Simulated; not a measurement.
# Changing the gas ratio supplied, reducing over oxidising

Model: Ellingham lines: oxide stability, oxygen pressures, gas ratios and reactions at interfaces. Computed by a small Python program. Command: `OMP_NUM_THREADS=1 python calculate.py 3026922 3026923 out.jsonl elling sweep`. One thread of a shared host (Intel(R) Xeon(R) Processor @ 2.30GHz), about 0.01 s of CPU time with the checks.

dG = dH - T dS with constant dH and dS, pure solids at unit activity unless said otherwise, pressures in bar. The gas reaction is 2 CO + O2 -> 2 CO2. Melting, changes of phase, lower oxides and carbides, which would bend or add lines, are left out.

Inputs (values chosen for the exercise, modelled on MgO (oxide 1) and SiO2 (oxide 2)):
```
quantity                 value       unit
dH of oxide 1            -1209  kJ/mol O2
dS of oxide 1             -215  J/(mol K)
dH of oxide 2           -904.6  kJ/mol O2
dS of oxide 2             -173  J/(mol K)
dH of the gas reaction    -565  kJ/mol O2
dS of the gas reaction    -174  J/(mol K)
temperature T             1350          K
dH of 2 C + O2 -> 2 CO    -223  kJ/mol O2
dS of 2 C + O2 -> 2 CO     175  J/(mol K)
```

Reactions per mole of O2: 2 Mg + O2 -> oxide 1; Si + O2 -> oxide 2. Gas buffer: CO/CO2.

Constants: R = 8.314462618 J/(mol K).

Method. dG = dH - T dS; metal and oxide coexist at log10 p(O2) = dG/(R T ln 10). log10 p(O2) of the gas = dG_gas/(R T ln 10) - 2 log10(ratio); an oxide is in equilibrium with the ratio log10 r* = (dG_gas - dG_oxide)/(2 R T ln 10).

One run for each value:
```
gas ratio supplied, reducing over oxidising  log10 p(O2) of the gas  log10 p(O2) of oxide 1  log10 p(O2) of oxide 2
1.00e-03                                                     -6.772                 -35.548                 -25.964
3.00e-02                                                     -9.726                 -35.548                 -25.964
1.00e+00                                                    -12.772                 -35.548                 -25.964
3.00e+01                                                    -15.726                 -35.548                 -25.964
1.00e+03                                                    -18.772                 -35.548                 -25.964
3.00e+04                                                    -21.726                 -35.548                 -25.964
1.00e+06                                                    -24.772                 -35.548                 -25.964
3.00e+07                                                    -27.726                 -35.548                 -25.964
1.00e+09                                                    -30.772                 -35.548                 -25.964
```

What does the table show, and why?

Over the rows, log10 p(O2) of the gas falls from -6.77 to -30.8; log10 p(O2) of oxide 1 does not change; log10 p(O2) of oxide 2 does not change. Each decade of the ratio moves p(O2) of the gas by two decades; the gas reduces an oxide once its p(O2) lies below that of the oxide.

Caution (rows 1000, 30000, 1.00e6, 3.00e7, 1.00e9): at 1 bar of CO this gas lies below the carbon line and would drop soot, so the ratio cannot be held.
